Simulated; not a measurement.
Inputs raised by 2 %, one at a time: crystal pulling from the melt: segregation, interface stability, heat balance and point-defect regime. Computed by a small Python program. Command: `OMP_NUM_THREADS=1 python calculate.py 3005002 3005003 out.jsonl pull sens`. One thread of a shared host (Intel(R) Xeon(R) Processor @ 2.30GHz), about 0.02 s of CPU time with the checks.

A dilute solute; steady pulling with a flat interface unless it is found unstable.

Inputs (values chosen for the exercise, modelled on phosphorus in silicon):
```
quantity,value,unit
equilibrium coefficient k0,0.34,-
initial melt concentration C0,2.3e+17,1/cm^3
diffusivity in the melt D,0.00011,cm^2/s
kinematic viscosity nu,0.0035,cm^2/s
crystal rotation,12,rpm
pull rate V,1.6,mm/min
gradient in the melt G_L,19,K/cm
solid conductivity k_S,20.8,W/(m K)
melt conductivity k_L,61.5,W/(m K)
latent heat per volume L,4170,J/cm^3
melting point T_m,1685,K
frozen fraction g,0.57,-
critical ratio xi_c,0.12,mm^2/(min K)
evaporation number beta,0.71,-
```

Loss from the melt surface: evaporation.

Constants: k_B = 1.380649e-23 J/K.

Method:
- delta = 1.61 D^(1/3) nu^(1/6) omega^(-1/2), omega = 2 pi rpm/60; k_eff = k0/[k0 + (1 - k0) exp(-V delta/D)] (Burton, Prim and Slichter); the melt at the interface is enriched by k_eff/k0.
- Axial profile: C_s = k_eff C0 (1 - g)^(k_eff - 1 + beta), where beta, the evaporation velocity times the free melt area over the volume growth rate, is taken constant; bulk melt C_L = C_s/k_eff. Usable fraction: the g at which C_s has changed by 30 % from its first value (0.99 at most).
- k_S G_S = k_L G_L + L V; the largest rate for this G_S, with G_L = 0, is k_S G_S/L. Voronkov: the crystal grows vacancy-rich if V/G_S > xi_c and interstitial-rich if below; at fixed G_L the neutral rate solves V = xi_c G_S(V).
- Liquidus slope per concentration (van 't Hoff): |m| = k_B T_m^2 (1 - k0)/L. Solute gradient at the interface: G_C = (V/D) C_s (1 - k0)/k0. Constitutional supercooling sets in when |m| G_C > G_L. Critical C_s from the equality.

Runs:
```
input moved,from,to,k_eff,C_s (1/cm^3),critical C_s (1/cm^3),V/G_S (mm^2/(min K))
base run,-,-,0.49669,9.5952e+16,6.5076e+19,0.14593
equilibrium coefficient k0,0.34,0.3468,0.50423,9.6790e+16,6.7767e+19,0.14593
initial melt concentration C0 (1/cm^3),2.3e+17,2.346e+17,0.49669,9.7871e+16,6.5076e+19,0.14593
diffusivity in the melt D (cm^2/s),0.00011,0.0001122,0.49456,9.5712e+16,6.6378e+19,0.14593
kinematic viscosity nu (cm^2/s),0.0035,0.00357,0.49722,9.6012e+16,6.5076e+19,0.14593
pull rate V (mm/min),1.6,1.632,0.49994,9.6315e+16,6.3800e+19,0.14741
solid conductivity k_S (W/(m K)),20.8,21.216,0.49669,9.5952e+16,6.5076e+19,0.14885
melt conductivity k_L (W/(m K)),61.5,62.73,0.49669,9.5952e+16,6.5076e+19,0.14445
```

Exponents ln(y'/y) / ln(x'/x):
```
input,k_eff,C_s,critical C_s,V/G_S
equilibrium coefficient k0,0.761,0.439,2.046,0.000
initial melt concentration C0,0.000,1.000,0.000,0.000
diffusivity in the melt D,-0.217,-0.126,1.000,0.000
kinematic viscosity nu,0.055,0.032,0.000,0.000
pull rate V,0.329,0.191,-1.000,0.510
solid conductivity k_S,0.000,0.000,0.000,1.000
melt conductivity k_L,0.000,0.000,0.000,-0.515
```

Among the inputs moved here: k_eff answers most in size to equilibrium coefficient k0 (exponent +0.761), next to pull rate V (+0.329); its exponent is below 0.0005 for initial melt concentration C0, solid conductivity k_S, melt conductivity k_L. Its exponent 0.000 in initial melt concentration C0: dilute solute. C_s answers most in size to initial melt concentration C0 (exponent +1.000), next to equilibrium coefficient k0 (+0.439); its exponent is below 0.0005 for solid conductivity k_S, melt conductivity k_L. Its exponent +1.000 in initial melt concentration C0: dilute solute. Critical C_s answers most in size to equilibrium coefficient k0 (exponent +2.046), next to diffusivity in the melt D (+1.000); its exponent is below 0.0005 for initial melt concentration C0, kinematic viscosity nu, solid conductivity k_S, melt conductivity k_L. Its exponent +1.000 in diffusivity in the melt D: G_C goes as 1/D. Its exponent -1.000 in pull rate V: G_C is proportional to V. V/G_S answers most in size to solid conductivity k_S (exponent +1.000), next to melt conductivity k_L (-0.515); its exponent is below 0.0005 for equilibrium coefficient k0, initial melt concentration C0, diffusivity in the melt D, kinematic viscosity nu.
